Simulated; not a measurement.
Leakage currents through a thin dielectric: one step, computed by a small program. Command: `OMP_NUM_THREADS=1 python calculate.py 3009265 3009266 out.jsonl leak walk`. One thread of a shared host (Intel(R) Xeon(R) Processor @ 2.30GHz), about 0.01 s of CPU time with the checks.

Electrons leave an electrode with Fermi energy E_F above its band bottom; barriers are counted from the Fermi level, and both electrodes are alike. They cross the interlayer first.

Task: Transmission at the Fermi level. Fields: F_i = V/(t_i + t k_i/k), F = F_i k_i/k; equivalent oxide thickness 3.9 (t/k + t_i/k_i). WKB: a layer of mass m, field F and barrier b(x) = b_0 - e F x gives the exponent (4 sqrt(2 m)/(3 hbar e F)) [b_0^(3/2) - max(b_0 - e F t, 0)^(3/2)] for b_0 > 0; b_0 = barrier - (E - E_F), less e F_i t_i for the second layer; the transmission is D(E) = exp(-sum of exponents), without image force.

Inputs (values chosen for the exercise, modelled on SiO2): barrier height phi_B = 3.16 eV; tunnelling mass m = 0.42 m_0; static permittivity k = 4.09; thickness t = 6.6 nm; voltage V = 2.5 V; interlayer thickness t_i = 0.65 nm; interlayer barrier phi_i = 3.17 eV; interlayer mass m_i = 0.46 m_0; interlayer permittivity k_i = 3.7.

Stack: dielectric on an interlayer.

Constants: m_0 = 9.1093837015e-31 kg; e = 1.602176634e-19 C; hbar = 1.054571817e-34 J s.

Give: exponent of the interlayer; exponent of the dielectric; transmission D(E_F).

Result:

exponent of the interlayer = 7.885

exponent of the dielectric = 57.53

transmission D(E_F) = 3.881e-29
